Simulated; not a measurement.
# Repeaters on a long line

k repeaters of size h (resistance R0/h, input and output capacitance h C0 each) cut the line into k parts: t = k [0.69 (R0/h)(c Lr/k + 2 h C0) + 0.38 r c (Lr/k)^2 + 0.69 r (Lr/k) h C0]. The best size is h = sqrt(R0 c/(r C0)) for any k. Switched capacitance c Lr + 2 k h C0.

Parameters, values chosen for the exercise: resistance of a unit repeater R0 = 10000 ohm; input capacitance of a unit repeater C0 = 0.17 fF; length of the long line Lr = 1700 um.

r = 2310.96 ohm/um
c = 0.0889315 fF/um

The same in every row: best h = 1.5045.

Result of one run:
```
t at best h (ps)	t at h/2 (ps)	capacitance at best h (fF)	capacitance at h/2 (fF)
2.2709e5	2.2743e5	151.70	151.44
```

Which number of repeaters k gave this result: 1, 47, 93, 310 or 931?

k = 1.

The whole series:
```
k	t at best h (ps)	t at h/2 (ps)	capacitance at best h (fF)	capacitance at h/2 (fF)
1	2.2709e5	2.2743e5	151.70	151.44
47	6299.1	6645.7	175.23	163.20
93	4031.7	4378.4	198.76	174.97
155	3206.4	3553.1	230.47	190.83
233	2902.0	3248.6	270.37	210.78
310	2842.0	3188.7	309.76	230.47
434	2924.9	3271.6	373.19	262.19
620	3205.2	3551.9	468.34	309.76
931	3813.2	4159.9	627.43	389.31
```

The delay goes from 2.27e5 through a minimum of 2840 (at k = 310 among the rows listed) to 3810 ps; the continuous optimum is k = Lr sqrt(0.38 r c/(1.38 R0 C0)) = 310. At the best row, halving their size costs 12.2 % in delay and saves 25.6 % of the switched capacitance.

A small program, `OMP_NUM_THREADS=1 python calculate.py 2100102 2100103 out.jsonl`; Intel Xeon 2.30GHz, shared host, one thread, about 0.01 s.
